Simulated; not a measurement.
Changing the hold time t: transient enhanced diffusion after implantation: plus-n interstitials, dissolving clusters and loss to the surface. Computed by a small Python program. Command: `OMP_NUM_THREADS=1 python calculate.py 3003839 3003840 out.jsonl ted sweep`. One thread of a shared host (Intel(R) Xeon(R) Processor @ 2.30GHz), about 0.01 s of CPU time with the checks.

The implant leaves n Q interstitials in clusters at depth R_p. While clusters last they hold the free interstitials at a supersaturation S = C_I/C_I*; interstitials drain to the surface, and the part f_I of the dopant diffusion that uses interstitials speeds up in proportion to S.

Inputs (values chosen for the exercise, modelled on boron in silicon): dopant prefactor D0 = 1.11 cm^2/s; dopant activation energy E = 3.47 eV; interstitial share f_I of the diffusion = 1; prefactor of D_I C_I* = 1.2e+26 1/(cm s); activation energy of D_I C_I* = 4.91 eV; prefactor S0 of the supersaturation = 4.2e-05; energy E_S of the supersaturation = 1.75 eV; implant dose Q = 1.1e+13 1/cm^2; interstitials kept per ion n = 2; depth of the damage R_p = 59 nm; surface recombination length L_s = 9.9 nm; starting width of the dopant profile sigma_0 = 9.1 nm; anneal (peak) temperature T = 975 C.

Anneal: isothermal.

Constants: k_B = 8.617333262e-05 eV/K.

Method:
- D* = D0 exp(-E/(k_B T)); D_I C_I* = P0 exp(-E_I/(k_B T)); S = 1 + S0 exp(E_S/(k_B T)); flux to the surface J = D_I C_I* (S - 1)/(R_p + L_s); D/D* = f_I S + (1 - f_I)/S, taking vacancies as depleted to 1/S. 1 nm = 1e-7 cm.
- Temperatures in kelvin are T(C) + 273.15.
- Isothermal: T is constant for the time t. Integrate dN/dt = -J while N > 0 from N = n Q, and d(Dt)/dt = D* (D/D*) while N > 0, D* afterwards; sigma^2 = sigma_0^2 + 2 (Dt).

One run for each value; columns: (1) hold time t (s); (2) budget (Dt) with the transient (cm^2); (3) final width sigma (nm); (4) width without the transient (nm); (5) share of interstitials left:
```
(1)           (2)     (3)     (4)      (5)
0.1    5.3021e-13   13.74    9.11  0.42144
0.4    9.1889e-13   16.33    9.15  0.00000
2      9.3620e-13   16.43    9.33  0.00000
7      9.9029e-13   16.76    9.90  0.00000
30     1.2391e-12   18.18   12.15  0.00000
100    1.9964e-12   21.96   17.30  0.00000
400    5.2419e-12   33.63   30.79  0.00000
2000   2.2551e-11   67.77   66.41  0.00000
7000   7.6643e-11  124.14  123.40  0.00000
30000  3.2547e-10  255.30  254.94  0.00000
```

What does the table show, and why?

Over the rows, budget (Dt) with the transient (cm^2) rises from 5.30e-13 to 3.25e-10 (exponent d ln y / d ln x 0.40 between the first rows and 0.99 between the last); final width sigma (nm) rises from 13.7 to 255 (exponent d ln y / d ln x 0.12 between the first rows and 0.50 between the last); width without the transient (nm) rises from 9.11 to 255 (exponent d ln y / d ln x 0.0028 between the first rows and 0.50 between the last). At the high end the exponent of budget (Dt) with the transient is 0.99, close to 1: the rate is constant over this span.

Caution (all rows): a constant S is a simplification: real clusters ripen, so S falls during the anneal; extrinsic diffusion, dopant clustering and the effect of the surface on the dopant profile are ignored.
